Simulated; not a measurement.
An Irvin curve: changing the peak concentration: sheet resistance and Hall data of a diffused or implanted layer. Computed by a small Python program. Command: `OMP_NUM_THREADS=1 python calculate.py 3015023 3015024 out.jsonl layer sweep`. One thread of a shared host (Intel(R) Xeon(R) Processor @ 2.30GHz), about 0.06 s of CPU time with the checks.

Carriers are taken equal to the net active doping down to the junction (full ionisation, which deep dopants in wide-gap hosts do not reach; no spill-over, no depletion), and the Hall factor is 1.

Inputs (values chosen for the exercise, modelled on nitrogen in 4H-SiC): mu_min = 40.6 cm^2/(V s); mu_max = 973 cm^2/(V s); N_ref = 1.9e+17 1/cm^3; exponent alpha = 0.6; length scale l = 12 nm; background doping N_B (opposite type) = 1.1e+16 1/cm^3; projected range R_p = 21 nm; solubility limit N_s = 7.7e+19 1/cm^3.

Profile: buried Gaussian (implant). Activation: limited by solubility.

Constants: e = 1.602176634e-19 C.

Method:
- N(x) = N_0 exp(-(x - R_p)^2/(2 l^2)) for x > 0, dose N_0 l sqrt(pi/2) erfc(-R_p/(l sqrt 2)), junction x_j = R_p + l sqrt(2 ln(N_0/N_B)); the layer starts at x_0 = max(0, 2 R_p - x_j).
- Mobility mu = mu_min + (mu_max - mu_min)/(1 + (N_t/N_ref)^alpha), N_t = active doping + N_B; carriers n = active doping - N_B, active doping min(N, N_s).
- Integrals from x_0 (0 unless stated) to x_j by the midpoint rule on 400 even intervals: 1/R_s = e int n mu dx; sheet density n_s = int n dx; Hall sheet density (int n mu dx)^2/int n mu^2 dx; Hall mobility int n mu^2 dx/int n mu dx.
- Mean conductivity 1/(R_s x_j); mean mobility 1/(e n_s R_s).

One run for each value; columns: (1) peak concentration N_0 (1/cm^3); (2) mean conductivity 1/(R_s x_j) (S/cm); (3) sheet resistance R_s (ohm); (4) Hall mobility (cm^2/(V s)); (5) junction depth x_j (nm); (6) sheet density n_s (1/cm^2):
```
(1)          (2)    (3)     (4)     (5)         (6)
2.20e+17    9.60  20679  530.07  50.373  5.7507e+11
4.90e+17   16.99  10887  433.12  54.067  1.3511e+12
1.10e+18   28.40   6132  339.48  57.418  3.1091e+12
2.40e+18   44.99   3681  261.07  60.382  6.8598e+12
5.30e+18   70.67   2240  196.91  63.180  1.5231e+13
1.20e+19  113.16   1341  146.84  65.883  3.4574e+13
2.60e+19  180.68    810  112.41  68.299  7.4996e+13
5.70e+19  301.34    470   87.69  70.631  1.6450e+14
1.30e+20  451.93    303   74.81  72.968  2.9308e+14
2.80e+20  515.33    259   71.76  75.052  3.5416e+14
```

Describe the trends.

Over the rows, mean conductivity 1/(R_s x_j) (S/cm) rises from 9.60 to 515 (exponent d ln y / d ln x 0.71 between the first rows and 0.17 between the last); sheet resistance R_s (ohm) falls from 20700 to 259 (exponent d ln y / d ln x -0.80 between the first rows and -0.21 between the last); Hall mobility (cm^2/(V s)) falls from 530 to 71.8 (exponent d ln y / d ln x -0.25 between the first rows and -0.054 between the last).

Caution (rows 2.20e17, 4.90e17, 1.10e18, 2.40e18): the layer is not thick against surface and junction depletion widths, which remove carriers that this model counts.

Extremes, crossings and ranges named in words are read from the listed rows.
